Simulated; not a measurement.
Pariser-Parr-Pople SCF with singles CI, for the molecule c1ccc[cH+]cc1 (SMILES; centres numbered as the heavy atoms are written), step by step. Computed by a small Python program that keeps every step. Settings: charge = 1, gamma = Ohno, start = huckel, damping = 0, iteration cap = 69, excitations kept = 6. Command: `OMP_NUM_THREADS=1 python calculate.py 29557 29558 out.jsonl` (the two numbers bound the seeds that draw the settings). One thread of a shared host (Intel(R) Xeon(R) Processor @ 2.60GHz), about 0.01 s of CPU time with the checks. Later iterations appear only in the table of the cycle.

## PPP integrals

Centres (angstrom, eV; a flat drawing with bonds scaled to 1.40 angstrom):
```
centre,x,y,core charge z,W,gamma_rr
1C,1.613000,0.000000,1,11.160000,11.130000
2C,1.006000,1.261000,1,11.160000,11.130000
3C,-0.359000,1.573000,1,11.160000,11.130000
4C,-1.454000,0.700000,1,11.160000,11.130000
5C,-1.454000,-0.700000,1,11.160000,11.130000
6C,-0.359000,-1.573000,1,11.160000,11.130000
7C,1.006000,-1.261000,1,11.160000,11.130000
```

Resonance integrals (eV):
```
i,j,beta
1,2,-2.390000
2,3,-2.390000
3,4,-2.390000
4,5,-2.390000
5,6,-2.390000
6,7,-2.390000
7,1,-2.390000
```

Ohno: gamma = 14.399645/sqrt(R^2 + a^2), a = 2 x 14.399645/(gamma_rr + gamma_ss); H_rr = -W_r - sum_(s != r) z_s gamma_rs; H_rs = beta for bonds.

repulsion gamma_rs (eV), lower triangle:
```
,1C,2C,3C,4C,5C,6C,7C
1C,11.130000
2C,7.555349,11.130000
3C,5.079327,7.553271,11.130000
4C,4.233299,5.078313,7.552663,11.130000
5C,4.233299,4.233184,5.078555,7.553862,11.130000
6C,5.079327,4.233612,4.233148,5.078555,7.552663,11.130000
7C,7.555349,5.080158,4.233612,4.233184,5.078313,7.553271,11.130000
```

core matrix H (eV), lower triangle:
```
,1C,2C,3C,4C,5C,6C,7C
1C,-44.895950
2C,-2.390000,-44.893886
3C,0.000000,-2.390000,-44.890576
4C,0.000000,0.000000,-2.390000,-44.889877
5C,0.000000,0.000000,0.000000,-2.390000,-44.889877
6C,0.000000,0.000000,0.000000,0.000000,-2.390000,-44.890576
7C,-2.390000,0.000000,0.000000,0.000000,0.000000,-2.390000,-44.893886
```

## Starting guess

pi electrons, sum of z_r less the charge = 6

Orbitals of the Hueckel matrix of the beta values.

P at the start, lower triangle:
```
,1C,2C,3C,4C,5C,6C,7C
1C,0.857143
2C,0.641994,0.857143
3C,0.158559,0.641994,0.857143
4C,-0.229125,0.158559,0.641994,0.857143
5C,-0.229125,-0.229125,0.158559,0.641994,0.857143
6C,0.158559,-0.229125,-0.229125,0.158559,0.641994,0.857143
7C,0.641994,0.158559,-0.229125,-0.229125,0.158559,0.641994,0.857143
```

## Iteration 1: Fock matrix

F_rr = H_rr + P_rr gamma_rr / 2 + sum_(s != r) P_ss gamma_rs; F_rs = H_rs - P_rs gamma_rs / 2; E = tr P (H + F) / 2 + core repulsion sum_(r<s) z_r z_s gamma_rs.

F (eV), lower triangle:
```
,1C,2C,3C,4C,5C,6C,7C
1C,-11.209421
2C,-4.815245,-11.209127
3C,-0.402688,-4.814578,-11.208654
4C,0.484978,-0.402607,-4.814383,-11.208554
5C,0.484978,0.484964,-0.402627,-4.814768,-11.208554
6C,-0.402688,0.485013,0.484960,-0.402627,-4.814383,-11.208654
7C,-4.815245,-0.402754,0.485013,0.484964,-0.402607,-4.814578,-11.209127
```

pi energy = -83.843137 eV

## Iteration 1: orbitals and new P

Diagonalise F (the basis is taken as orthonormal) and form P = 2 sum c c over the lowest orbitals.

orbital energies (eV): -20.673700  -17.907867  -17.907052  -7.735850  -7.735720  -3.251001  -3.250900

P after iteration 1, lower triangle:
```
,1C,2C,3C,4C,5C,6C,7C
1C,0.857185
2C,0.642007,0.857163
3C,0.158547,0.641988,0.857115
4C,-0.229109,0.158564,0.641978,0.857130
5C,-0.229109,-0.229107,0.158583,0.642012,0.857130
6C,0.158547,-0.229156,-0.229131,0.158583,0.641978,0.857115
7C,0.642007,0.158527,-0.229156,-0.229107,0.158564,0.641988,0.857163
```

## Iteration 2: Fock matrix

As before.

F (eV), lower triangle:
```
,1C,2C,3C,4C,5C,6C,7C
1C,-11.209280
2C,-4.815295,-11.209046
3C,-0.402657,-4.814553,-11.208644
4C,0.484944,-0.402619,-4.814323,-11.208714
5C,0.484944,0.484926,-0.402687,-4.814835,-11.208714
6C,-0.402657,0.485078,0.484973,-0.402687,-4.814323,-11.208644
7C,-4.815295,-0.402670,0.485078,0.484926,-0.402619,-4.814553,-11.209046
```

pi energy = -83.843137 eV

## Iteration 2: orbitals and new P

As before.

orbital energies (eV): -20.673700  -17.907887  -17.907032  -7.735858  -7.735711  -3.251129  -3.250771

P after iteration 2, lower triangle:
```
,1C,2C,3C,4C,5C,6C,7C
1C,0.857189
2C,0.642010,0.857167
3C,0.158549,0.641986,0.857106
4C,-0.229102,0.158563,0.641972,0.857133
5C,-0.229102,-0.229104,0.158585,0.642023,0.857133
6C,0.158549,-0.229162,-0.229139,0.158585,0.641972,0.857106
7C,0.642010,0.158522,-0.229162,-0.229104,0.158563,0.641986,0.857167
```

## Iteration 3: Fock matrix

As before.

F (eV), lower triangle:
```
,1C,2C,3C,4C,5C,6C,7C
1C,-11.209265
2C,-4.815305,-11.209054
3C,-0.402662,-4.814548,-11.208625
4C,0.484928,-0.402616,-4.814298,-11.208733
5C,0.484928,0.484920,-0.402692,-4.814877,-11.208733
6C,-0.402662,0.485092,0.484990,-0.402692,-4.814298,-11.208625
7C,-4.815305,-0.402658,0.485092,0.484920,-0.402616,-4.814548,-11.209054
```

pi energy = -83.843137 eV

## Iteration 3: orbitals and new P

As before.

orbital energies (eV): -20.673700  -17.907895  -17.907024  -7.735863  -7.735707  -3.251137  -3.250764

P after iteration 3, lower triangle:
```
,1C,2C,3C,4C,5C,6C,7C
1C,0.857187
2C,0.642011,0.857170
3C,0.158551,0.641987,0.857101
4C,-0.229099,0.158561,0.641968,0.857136
5C,-0.229099,-0.229103,0.158586,0.642029,0.857136
6C,0.158551,-0.229164,-0.229142,0.158586,0.641968,0.857101
7C,0.642011,0.158520,-0.229164,-0.229103,0.158561,0.641987,0.857170
```

## Convergence

Stop when output and input P, before any damping, agree to 1e-7.

Course of the cycle:
```
iteration,E (eV),largest |P(out) - P(in)|
1,-83.84313699,4.23e-05
2,-83.84313706,1.12e-05
3,-83.84313706,5.99e-06
4,-83.84313706,3.39e-06
5,-83.84313706,2.05e-06
6,-83.84313706,1.30e-06
7,-83.84313706,8.55e-07
8,-83.84313706,6.02e-07
9,-83.84313706,4.18e-07
10,-83.84313706,2.89e-07
11,-83.84313706,1.99e-07
12,-83.84313706,1.36e-07
13,-83.84313706,9.33e-08
```

Converged in 13 iterations.

## Converged orbitals

Charges are z - P_rr.

orbital energies (eV): -20.673700  -17.907900  -17.907019  -7.735871  -7.735699  -3.251137  -3.250763

coefficients:
```
,MO1,MO2,MO3,MO4,MO5,MO6,MO7
1C,0.378113,0.534435,0.000000,0.534455,0.000000,0.000000,0.534573
2C,0.378040,0.333180,0.417930,-0.118918,0.521104,0.231916,-0.481597
3C,0.377913,-0.119035,0.521114,-0.481634,-0.231954,-0.417897,0.333228
4C,0.377866,-0.481676,0.231894,0.333265,-0.417909,0.521131,-0.118912
5C,0.377866,-0.481676,-0.231894,0.333265,0.417909,-0.521131,-0.118912
6C,0.377913,-0.119035,-0.521114,-0.481634,0.231954,0.417897,0.333228
7C,0.378040,0.333180,-0.417930,-0.118918,-0.521104,-0.231916,-0.481597
```

pi charges: 1C 0.142820, 2C 0.142823, 3C 0.142905, 4C 0.142862, 5C 0.142862, 6C 0.142905, 7C 0.142823

Within a degenerate level the vectors are fixed only up to a rotation; this is one choice.

## Singles CI, singlets

Over the 6 single excitations with the smallest orbital gaps: A = (e_a - e_i) delta + 2 (ia|jb) - (ij|ab), with (pq|rs) = sum c_mp c_mq gamma_mn c_nr c_ns. f = 2/3 w |mu|^2 in atomic units, mu = sqrt2 sum c_ia sum_m c_mi c_ma R_m.

singlet CI matrix (eV), lower triangle:
```
,3>4,3>5,2>4,2>5,1>4,1>5
3>4,5.566621
3>5,0.000000,5.566949
2>4,0.000000,1.242054,5.567147
2>5,-1.241653,0.000000,0.000000,5.566928
1>4,0.000000,0.000217,-0.000434,0.000000,7.641925
1>5,-0.000292,0.000000,0.000000,-0.000333,0.000000,7.641999
```

singlet excitation energies (eV): 4.324994  4.325122  6.808428  6.809102  7.641925  7.641999

oscillator strengths: 0.000000  0.000000  1.550365  1.550782  0.000000  0.000000

## Singles CI, triplets

Over the 6 single excitations with the smallest orbital gaps: A = (e_a - e_i) delta - (ij|ab), with (pq|rs) = sum c_mp c_mq gamma_mn c_nr c_ns.

triplet CI matrix (eV), lower triangle:
```
,3>4,3>5,2>4,2>5,1>4,1>5
3>4,3.762182
3>5,0.000000,3.762575
2>4,0.000000,0.000004,3.763277
2>5,0.000004,0.000000,0.000000,3.763185
1>4,0.000000,-0.000236,-0.000067,0.000000,6.528967
1>5,-0.000236,0.000000,0.000000,-0.000282,0.000000,6.529124
```

triplet excitation energies (eV): 3.762182  3.762575  3.763185  3.763277  6.528967  6.529124
